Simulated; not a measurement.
# Changing the HCl per H2 in the feed y_h

Model: gas equilibrium in the Si-H-Cl system over solid silicon: deposition, etching and selectivity. Computed by a small Python program. Command: `OMP_NUM_THREADS=1 python calculate.py 3021129 3021130 out.jsonl sicl sweep`. One thread of a shared host (Intel(R) Xeon(R) Processor @ 2.30GHz), about 0.3 s of CPU time with the checks.

Ideal gas over pure silicon; species H2, HCl, SiCl4, SiHCl3, SiH2Cl2, SiCl2; Cl2 and SiH4 are negligible. Pressures in bar.

Inputs (values chosen for the exercise, modelled on the Si-H-Cl system):
```
quantity,value,unit
temperature T,1190,K
pressure p,0.3,bar
source per H2 in the feed y_s,0.043,-
start: log10 p(HCl)/bar,-3,-
largest number of steps,60,-
```

Silicon source: SiH2Cl2.

dH of formation from Si, H2, Cl2 (kJ/mol): HCl -94.74, SiCl4 -657.5, SiHCl3 -498.8, SiH2Cl2 -325.3, SiCl2 -171.2

dS of formation (J/(mol K)): HCl 5.89, SiCl4 -130, SiHCl3 -106, SiH2Cl2 -92, SiCl2 36.4

Constants: R = 8.314462618 J/(mol K).

Method:
- Per H2: Cl = 2 y_s + y_h, H = 2 + 2 y_s + y_h, Si = y_s. Cl/H is conserved; Si/Cl is not.
- K_i = exp[-(dH_i - T dS_i)/(R T)]. Eliminating Cl2 with HCl, a species SiH_a Cl_c has p = K_i K_HCl^(-c) p(HCl)^c p(H2)^((a - c)/2) =: Q_i p(HCl)^c p(H2)^((a - c)/2).
- Two unknowns: for a trial p(HCl), p(H2) follows from the sum of pressures = p; the residual is r = log10[(sum c p)/(2 p(H2) + sum a p)] - log10(Cl/H), the sums running over all species with c chlorine and a hydrogen atoms, HCl included.
- Newton steps in log10 p(HCl) with a backward difference of 1e-6; where no p(H2) fits (a dash) the trial is lowered by 0.5 and later steps stay below it, by halving; the larger root for p(H2) is taken; stop at |r| < 1e-10.
- (Si/Cl) in equilibrium = sum of silicon species/(sum c p). Yield = 1 - (Si/Cl)eq/(Si/Cl)feed: positive for deposition, negative for etching. The feed is at the boundary when y_s/(Cl per H2) equals the equilibrium ratio.

One run for each value:
```
HCl per H2 in the feed y_h,equilibrium yield,Si/Cl in equilibrium,Si/Cl in the feed,share of chlorine as HCl
0.0086,0.5384,0.20983,0.45455,0.35881
0.0130,0.5115,0.21216,0.43434,0.34976
0.0210,0.4625,0.21599,0.40187,0.33472
0.0330,0.3886,0.22092,0.36134,0.31503
0.0510,0.2770,0.22693,0.31387,0.29051
0.0790,0.1022,0.23397,0.26061,0.26082
0.1200,-0.1553,0.24116,0.20874,0.22923
0.1900,-0.5970,0.24881,0.15580,0.19353
0.3000,-1.2929,0.25543,0.11140,0.16002
```

Over the rows, equilibrium yield falls from 0.538 to -1.29; Si/Cl in equilibrium rises from 0.210 to 0.255 (exponent d ln y / d ln x 0.027 between the first rows and 0.057 between the last); Si/Cl in the feed falls from 0.455 to 0.111 (exponent d ln y / d ln x -0.11 between the first rows and -0.73 between the last). Added HCl lowers Si/Cl of the feed, which meets that of the equilibrium between y_h = 0.079 and 0.12, the boundary between growth and etching.
